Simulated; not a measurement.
Monte Carlo simulation of one carrier in a uniform electric field: one step, computed by a small program. Command: `OMP_NUM_THREADS=1 python calculate.py 3001198 3001199 out.jsonl mcfl walk`. One thread of a shared host (Intel(R) Xeon(R) Processor @ 2.30GHz), about 3 s of CPU time with the checks.

The force e F acts along +z. Flights end at the constant total rate Gamma; the part of Gamma that the real rates do not fill is self-scattering, which leaves k unchanged. One valley, no impurities and no intervalley scattering.

Problem. Flight 1. Kane band: hbar^2 k^2/(2 m) = E (1 + alpha E), speed v = hbar k/(m (1 + 2 alpha E)), states per spin, volume and energy g(E) = m k (1 + 2 alpha E)/(2 pi^2 hbar^2); overlap factors are set to 1. Masses are multiplied by m_0 and all formulas are in SI units. Flight: t = -ln(r1)/Gamma; k_z grows by e F t/hbar; E follows from the band; dz = (E_end - E_start)/(e F). Use row 1 of the random numbers.

Inputs (values chosen for the exercise, modelled on 4H-SiC):
```
quantity                value   unit
effective mass m        0.372    m_0
non-parabolicity alpha   0.34   1/eV
lattice temperature T     500      K
electric field F          3.1  kV/cm
```

Crystal: polar. Band: Kane.

starting wave vector (1/nm): 0.14  -0.26  0.22

Random numbers (0.02 to 0.98, from up to 60 sets tried for early real events), one row a flight:
```
       r1      r2      r3      r4
1  0.9087  0.4011  0.3210  0.9041
2  0.4675  0.0586  0.7556  0.8124
3  0.2757  0.4091  0.3571  0.2820
4  0.4427  0.7464  0.0379  0.8528
5  0.7578  0.3717  0.8747  0.5680
6  0.6908  0.5860  0.4853  0.1456
7  0.8197  0.4128  0.1673  0.1922
```

Gamma = 135.9056 1e12/s

Constants: e = 1.602176634e-19 C; hbar = 1.054571817e-34 J s; m_0 = 9.1093837015e-31 kg.

Give: flight time t; k at the end of the flight; energy at the end; displacement dz.

Solution.

flight time t = 0.7045 fs

k at the end of the flight (1/nm): 0.1400  -0.2600  0.2203

energy at the end = 13.84 meV

displacement dz = 0.04782 nm
